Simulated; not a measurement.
# Competing polymorphs of an oxide film: bulk, surface, grain-boundary, dopant and field terms, step by step

A worked calculation. Computed by a small Python program that keeps every step. Command: `OMP_NUM_THREADS=1 python calculate.py 3023551 3023552 out.jsonl polymorph walk`. One thread of a shared host (Intel(R) Xeon(R) Processor @ 2.30GHz), about 0.01 s of CPU time with the checks. Intermediate numbers are printed to about 7 digits and carried at full precision; extremes and crossings named in words are read from the listed rows.

Phases: monoclinic m (reference), polar orthorhombic o, tetragonal t. Free energies per formula unit (f.u.); 1 J/m^2 x angstrom^3/nm = 6.241509 meV.

Inputs (values chosen for the exercise, of the order of those of hafnia and zirconia):
```
quantity                                    value               unit
energy of the polar phase o over m           76.2           meV/f.u.
energy of the tetragonal phase t over m       157           meV/f.u.
entropy of o over m                        0.0066       meV/(f.u. K)
entropy of t over m                         0.073       meV/(f.u. K)
surface energy of m                          3.59              J/m^2
surface energy of o                           3.1              J/m^2
surface energy of t                          3.01              J/m^2
grain-boundary energy over surface energy    0.61                  -
volume per formula unit Omega                35.1         angstrom^3
film thickness h                               13                 nm
grain radius R                                 23                 nm
temperature T                                1100                  K
dopant content x                              3.4                  %
shift of o per % of dopant                   -4.8           meV/f.u.
shift of t per % of dopant                    -17           meV/f.u.
polarisation of o                              52  microcoulomb/cm^2
field E                                       3.7              MV/cm
width sigma of ln R                           0.4                  -
interlayer thickness (SiO2)                   1.1                 nm
```

Geometry: columnar grains in a film.

permittivities of m, o, t: 21  25  42

## Bulk terms

Bulk term b = H - T S + (shift) x, zero for m. The undoped bulk turns from m to t at T = H_t/S_t.

b (meV/f.u.): m 0.00, o 52.62, t 18.90

bulk m-t temperature = 2150.685 K

## Free energies of the grain

Area per volume: A = 2/h + f_b/R (two free faces; the side wall 2/R is shared by two grains and carries f_b gamma); G = b + gamma Omega A.

area per volume A = 0.1803679 1/nm

G less G(m) (meV/f.u.): m 0.00000, o 33.25792, t -4.01838

G(o) - G(m) = 33.25792 meV/f.u.

G(t) - G(o) = -37.27630 meV/f.u.

The lowest phase is t, by 4.0 meV/f.u. over m, whereas the bulk terms alone favour m. Caution: this is an equilibrium ranking; real films often keep the phase that nucleates first on cooling from t.

## Crossing points

With G = b + gamma Omega A (b the bulk free energy per formula unit, A the area per volume), two phases i, j cross at A_ij = (b_j - b_i)/(Omega (gamma_i - gamma_j)); o has a window only if A_mo < A_ot.

A_mo = 0.4901828 1/nm

A_ot = -1.710206 1/nm

A_mt = 0.1487432 1/nm

o has no window: the sequence goes from m to t at A = 0.149 1/nm.

## Phase shares in a spread of grain sizes

Grain radii are log-normal by volume with median R and width sigma; the share with A above A* is that with radius below R*, R* = f_b/(A* - 2/h) (all grains if A* <= 2/h), share = (1/2) erfc[-ln(R*/R)/(sqrt 2 sigma)]. Effective permittivity of a layer of thickness h built of such grains, taken in parallel: sum of share x eps; EOT = interlayer + 3.9 h/eps.

volume shares: m 0, o 0, t 1

share of o = 0

effective permittivity = 42

equivalent oxide thickness = 2.307143 nm

One phase holds nearly all the volume.

## A field

The polar phase gains -P E Omega (1 microcoulomb/cm^2 x MV/cm x angstrom^3 = 0.006241509 meV); the dielectric term -(1/2) eps_0 (eps - 1) E^2 Omega is left out. Where t lies below o, o is reached at E_up = [G(o) - G(t)]/(P Omega), else 0.

gain P E Omega = 42.15041 meV/f.u.

G(t) - G(o) in the field = 4.874108 meV/f.u.

crossing field E_up = 3.272146 MV/cm

The field switches t to o, which returns to t when it is removed: antiferroelectric-like double loops.

## Thickness series

Bulk term b = H - T S + (shift) x, zero for m. The median radius is held at R.

Against thickness:
```
h (nm)  A at R (1/nm)    share m  share o   share t       eps  EOT (nm)
3           0.6931884  0.0000000        0  1.000000  42.00000  1.378571
4           0.5265217  0.0000000        0  1.000000  42.00000  1.471429
6           0.3598551  0.0000000        0  1.000000  42.00000  1.657143
8           0.2765217  0.0000000        0  1.000000  42.00000  1.842857
11          0.2083399  0.0000000        0  1.000000  42.00000  2.121429
15          0.1598551  0.0873281        0  0.912672  40.16611  2.556452
22          0.1174308  0.9743543        0  0.025646  21.53856  5.083553
35          0.0836646  0.9990281        0  0.000972  21.02041  7.593689
```

From 3 to 35 nm the share of t goes from 1.00 to 0.00 and that of m from 0.00 to 1.00; o stays under 2 %. A at the median radius runs from 0.693 down to 0.084 1/nm, against the crossings A_mo = 0.490, A_ot = -1.710 and A_mt = 0.149; the majority phase is t in the thinnest film and m in the thickest.

## Dopant series

The formulas are those given above.

Against dopant content:
```
x (%)  A_mo (1/nm)  A_ot (1/nm)   share m  share o   share t
0.0      0.6422121     0.393570  1.000000        0  0.000000
1.0      0.5974976    -0.225187  1.000000        0  0.000000
2.0      0.5527831    -0.843945  0.999999        0  0.000001
3.0      0.5080686    -1.462703  0.933776        0  0.066224
4.0      0.4633541    -2.081460  0.000000        0  1.000000
5.0      0.4186396    -2.700218  0.000000        0  1.000000
6.5      0.3515678    -3.628354  0.000000        0  1.000000
8.0      0.2844960    -4.556491  0.000000        0  1.000000
10.0     0.1950670    -5.794006  0.000000        0  1.000000
```

The dopant lowers t by 17 and o by 4.8 meV per %, so A_ot falls faster than A_mo. The share of o stays under 2 % at every content listed. t holds the majority from x = 4 % on.

Checks made by the program: equal free energies at A_mt (relative difference below 1e-10).
